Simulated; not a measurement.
Charge stability of a double quantum dot, constant-interaction model with a charge sensor: two steps of the calculation.

Capacitance matrix C = [[C1, -Cm], [-Cm, C2]], C1 = G1 + X1 + Cm + L1, C2 = G2 + X2 + Cm + L2. Gate charges n1 = (G1 V1 + X1 V2)/q, n2 = (X2 V1 + G2 V2)/q. The state (N1, N2) has U = (1/2) d^T E d with d = (N1 - n1, N2 - n2) and E = q^2 C^(-1). Leads at 0 V; no tunnel coupling, spin or level spacing. The sensor reads s1 <N1> + s2 <N2>.

Values chosen for this exercise: gate 1 to dot 1 G1 = 8.9 aF; gate 2 to dot 2 G2 = 10 aF; gate 2 to dot 1 X1 = 1.7 aF; gate 1 to dot 2 X2 = 2 aF; between the dots Cm = 19 aF; dot 1 to leads and ground L1 = 32 aF; dot 2 to leads and ground L2 = 38 aF; sensor weight of dot 1 s1 = 0.66; sensor weight of dot 2 s2 = 0.29; temperature T = 1.1 K; voltage of gate 1 V1 = 26.4 mV; voltage of gate 2 V2 = 5.54 mV.

Constants: q = 1.602176634e-19 C, kB = 1.380649e-23 J/K, Vt = kB T/q. Results are converted to the units shown.

Question 1. Charging energies and lever arms. E = q^2 C^(-1) holds EC1, EC2 on the diagonal and ECm off it; the lever arms are A = C^(-1) [[G1, X1], [X2, G2]] (row: dot, column: gate).

Give: C; E; lever arms; gate charges.

Answer 1.

C (aF):
```
      1    2
1  61.6  -19
2   -19   69
```

E (meV):
```
       1      2
1  2.842  0.783
2  0.783  2.538
```

lever arms (eV/V):
```
        1       2
1  0.1677  0.0790
2  0.0752  0.1667
```

gate charges: n1 1.525, n2 0.675

ECm is 29.1 % of the geometric mean of EC1 and EC2.

Question 2. Energies and occupation of the charge states. U for N1, N2 = 0, 1, 2; p is proportional to exp(-U/kB T), normalised over these nine states.

E (meV):
```
           1          2
1  2.8423455  0.7826749
2  0.7826749  2.5375143
```

gate charges: n1 1.5252875, n2 0.6753313

Give: U; p; mean charges; sensor signal.

Answer 2.

```
state  U (meV)       p
(0,0)    4.691  0.0000
(0,1)    3.053  0.0000
(0,2)    3.951  0.0000
(1,0)    1.248  0.0001
(1,1)    0.392  0.8239
(1,2)    2.074  0.0000
(2,0)    0.648  0.0556
(2,1)    0.575  0.1205
(2,2)    3.039  0.0000
```

mean charges: <N1> 1.176, <N2> 0.944
sensor signal = 1.050

The ground state is (1,1), 0.182 meV (1.92 kB T) below (2,1).

A small program, about 0.01 s, one thread, Intel Xeon 2.30GHz (shared host): `OMP_NUM_THREADS=1 python calculate.py 2470109 2470110 out.jsonl`
